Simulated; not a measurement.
Sublimation growth of silicon carbide: vapour species, transport through an inert gas, growth rate and heat balance: one step, computed by a small program.

One-dimensional transport from source to seed; both surfaces are in equilibrium with SiC and carbon. Silicon is in excess in the vapour, so the carbon flux sets the growth. Molar volume of SiC 12.47 cm^3/mol; masses 28.09, 68.18 and 52.11 g/mol for Si, Si2C and SiC2.

Problem. Transport and growth rate. log10(p_i/Pa) = A_i - B_i/T. D = D0 (T_m/273)^n (1e5/p) at the mean temperature T_m. Flux of species i: J_i = (p_source - p_seed)/(R_d + R_i), R_d = k_B T_m L/D, R_i = 2 sqrt(2 pi m_i k_B T_m)/alpha for the two surfaces. Growth rate = (J_Si2C + 2 J_SiC2) V_m/N_A. Excess silicon = (J_Si + 2 J_Si2C + J_SiC2)/(J_Si2C + 2 J_SiC2) - 1.

Inputs (values chosen for the exercise, of the order of those over SiC in contact with graphite):

| quantity | value | unit |
|---|---|---|
| A(Si) | 12.78 | - |
| B(Si) | 27550 | K |
| A(Si2C) | 14.85 | - |
| B(Si2C) | 34230 | K |
| A(SiC2) | 15.14 | - |
| B(SiC2) | 34060 | K |
| seed temperature T | 2440 | K |
| source less seed temperature | 110 | K |
| gap L | 0.68 | cm |
| inert gas pressure p | 2300 | Pa |
| diffusivity at 273 K and 1e5 Pa | 0.084 | cm^2/s |
| temperature exponent of D | 1.82 | - |
| sticking coefficient alpha | 1 | - |
| boule length | 0.97 | cm |

Constants: k_B = 1.380649e-23 J/K; u = 1.6605390666e-27 kg; N_A = 6.02214076e+23 1/mol.

Give: D; R_d/R_i for SiC2; fluxes; growth rate; excess silicon per SiC grown; time for the boule at this rate.

Solution.

D = 204.8 cm^2/s

R_d/R_i for SiC2 = 41.78

fluxes (1/(cm^2 s)): Si 5.483e+17, Si2C 1.708e+17, SiC2 3.888e+17

growth rate = 0.7070 mm/h

excess silicon per SiC grown = 0.3484

time for the boule at this rate = 13.72 h

Diffusion through the gas limits the rate. These fluxes carry 0.35 silicon atoms per SiC beyond what growth needs; they must escape or react with the walls, and the source is left rich in carbon.
